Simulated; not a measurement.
Inside a calculation. Model: a single thermoelectric leg as a cooler, constant properties.

A small program, about 0.01 s, one thread, Intel Xeon 2.30GHz (shared host): `OMP_NUM_THREADS=1 python calculate.py 2800007 2800008 out.jsonl` Printed values are rounded.

One leg between Th and Tc = Th - dT, with R = (l/sg + 2 rc)/A and K = ka A/l. Half of the Joule heat, contacts included, reaches each end.

Inputs (values chosen for the exercise):
- S = 145 uV/K (size of the Seebeck coefficient)
- sg = 950 S/cm (electrical conductivity)
- ka = 0.82 W/(m K) (thermal conductivity)
- l = 2.1 mm (leg length)
- A = 0.7 mm^2 (leg area)
- Th = 310 K (hot-side temperature)
- rc = 0 ohm cm^2 (resistivity of each of the two contacts)
- dT = 44 K (temperature difference)

## Resistance, conductance and the largest temperature difference

Z = S^2/(R K); the lowest cold side is Tc,min = (sqrt(1 + 2 Z Th) - 1)/Z, so dT,max = Z Tc,min^2/2.

R = 31.5789 mohm
K = 0.273333 mW/K
Z = 2.43582 x 1e-3 1/K
Z Th = 0.755105
dT,max = 70.0957 K

## The two working points

Z = S^2/(R K); the lowest cold side is Tc,min = (sqrt(1 + 2 Z Th) - 1)/Z, so dT,max = Z Tc,min^2/2. Qc = S Tc I - I^2 R/2 - K dT, power W = S dT I + I^2 R, COP = Qc/W. Qc is largest at I_q = S Tc/R, and COP at I_c = S dT/(R (Mz - 1)), Mz = sqrt(1 + Z (Th + Tc)/2), where COP = (Tc/dT)(Mz - Th/Tc)/(Mz + 1).

I_q = 1.22138 A
Qc at I_q = 11.5277 mW
COP at I_q = 0.209972
I_c = 0.663662 A
Qc at I_c = 6.61634 mW
COP at I_c = 0.364677

The best COP is 6.03 % of the Carnot value Tc/dT, and it costs 42.6 % of the largest cooling power.

Timing: the run behind this took under 0.01 s (wall time) on one thread of Intel Xeon at 2.3 GHz. The machine was shared with other jobs.
